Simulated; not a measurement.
Inside a calculation: virtual-crystal alloy A(1-x)B(x) in sp3s* tight binding. Values are carried at full precision from step to step, so a last printed digit may differ when a step is redone from the rounded ones.

Virtual crystal: a(x) = (1 - x) aA + x aB (Vegard); the six levels are averaged linearly; the seven couplings follow Harrison's rule, V(x) a(x)^2 = (1 - x) V_A aA^2 + x V_B aB^2. No spin-orbit coupling and no disorder. Gaps are measured from the top of the valence band at Gamma; the Delta value is the minimum on (kx,0,0) for kx from 0.5 to 1.

Values chosen for the exercise (A near a published set for GaAs, B for AlAs; such sets place X and L only to about 0.5 eV; not measured data): aA = 5.654 angstrom (lattice constant of A); aB = 5.665 angstrom (of B); pA = (-8.348, 1.039, -2.654, 3.656, 8.592, 6.726, -6.464, 1.952, 5.098, 4.489, 5.772, 4.84, 4.811) eV (order Esa, Epa, Esc, Epc, Exa, Exc, Vss, Vxx, Vxy, Vsapc, Vscpa, Vxapc, Vpaxc); pB = (-7.554, 0.985, -1.16, 3.586, 7.507, 6.743, -6.672, 1.884, 4.3, 5.114, 5.518, 4.522, 5) eV (the same for B); x = 0.64 (fraction of B).

## Parameters of the alloy

Form a(x) and the thirteen parameters.

a(x) = 5.6610 angstrom

parameters (eV): Esa -7.8398, Epa 1.0044, Esc -1.6978, Epc 3.6112, Exa 7.8976, Exc 6.7369, Vss -6.5973, Vxx 1.9084, Vxy 4.5866, Vsapc 4.8896, Vscpa 5.6092, Vxapc 4.6362, Vpaxc 4.9321

Against a plain linear average the 1/a^2 rule changes Vss by -0.2 meV and Vxy by -0.7 meV.

## Levels at Gamma

The parameters stand in the order Esa, Epa, Esc, Epc, Exa, Exc, Vss, Vxx, Vxy, Vsapc, Vscpa, Vxapc, Vpaxc. At k = 0 the s levels are the roots of [[Esa, Vss], [Vss, Esc]] and the p levels those of [[Epa, Vxx], [Vxx, Epc]]; the direct gap runs from the lower p root to the lower of the two upper roots.

s roots (eV): [-12.0459, 2.5082]

p roots (eV): [-0.0032, 4.6189]

direct gap = 2.5114 eV

The lowest empty level at Gamma is s-like.

## The Hamiltonian at X

sp3s* tight binding, nearest neighbours only: anion (a) at 0, cation (c) at a/4 (1,1,1), orbitals s, px, py, pz, s* on each; k in units of 2 pi/a. With phases e_j = exp(i (pi/2) k.n_j) for n = (1,1,1), (1,-1,-1), (-1,1,-1), (-1,-1,1): g0 = (e1+e2+e3+e4)/4, g1 = (e1+e2-e3-e4)/4, g2 = (e1-e2+e3-e4)/4, g3 = (e1-e2-e3+e4)/4. The diagonal holds the levels Esa, Epa, Exa (s*) and Esc, Epc, Exc. Anion-cation block: <sa|sc> = Vss g0; <sa|xc> = Vsapc g1; <xa|sc> = -Vscpa g1; <xa|xc> = Vxx g0; <xa|yc> = <ya|xc> = Vxy g3, <xa|zc> = <za|xc> = Vxy g2, <ya|zc> = <za|yc> = Vxy g1; <s*a|xc> = Vxapc g1; <xa|s*c> = -Vpaxc g1; y and z take g2 and g3 in place of g1; s-s* and s*-s* vanish.

k = (1,0,0); parameters in the order Esa, Epa, Esc, Epc, Exa, Exc, Vss, Vxx, Vxy, Vsapc, Vscpa, Vxapc, Vpaxc.

g0, g1, g2, g3: [0.0000, 1.0000i, 0.0000, 0.0000]

H (eV), rows sa, xa, ya, za, s*a, sc, xc, yc, zc, s*c and columns alike:
```
[[-7.8398, 0, 0, 0, 0, 0, 4.8896i, 0, 0, 0],
 [0, 1.0044, 0, 0, 0, -5.6092i, 0, 0, 0, -4.9321i],
 [0, 0, 1.0044, 0, 0, 0, 0, 0, 4.5866i, 0],
 [0, 0, 0, 1.0044, 0, 0, 0, 4.5866i, 0, 0],
 [0, 0, 0, 0, 7.8976, 0, 4.6362i, 0, 0, 0],
 [0, 5.6092i, 0, 0, 0, -1.6978, 0, 0, 0, 0],
 [-4.8896i, 0, 0, 0, -4.6362i, 0, 3.6112, 0, 0, 0],
 [0, 0, 0, -4.5866i, 0, 0, 0, 3.6112, 0, 0],
 [0, 0, -4.5866i, 0, 0, 0, 0, 0, 3.6112, 0],
 [0, 4.9321i, 0, 0, 0, 0, 0, 0, 0, 6.7369]]
```

## Levels at X

Diagonalise H; four bands are filled. The top of the valence band is the lower p root at Gamma.

levels (eV): [-9.8000, -6.8685, -2.4603, -2.4603, 2.2105, 2.5624, 7.0760, 7.0760, 10.3496, 11.2585]

gap from the valence top to X = 2.2137 eV

## The three valleys

The same at Gamma, along Delta and at L.

gaps (eV): Gamma 2.5114, Delta 2.2080, L 2.3400

position of the Delta minimum = 0.896 2 pi/a

In this model the alloy is indirect, with its lowest valley at the Delta line and the next 132 meV above. So small a spacing lies within the error of the model, so its order says little about the real alloy. The bowing from disorder and bond relaxation, left out here, lowers real gaps, by tenths of an eV in badly matched pairs.

## Checks

- Direct gap from the blocks against the full matrix: both 2.51143.

A small program; command `OMP_NUM_THREADS=1 python calculate.py 1482521 1482522 out.jsonl`; about 0.06 s on one thread of a shared Intel(R) Xeon(R) Processor @ 2.30GHz.
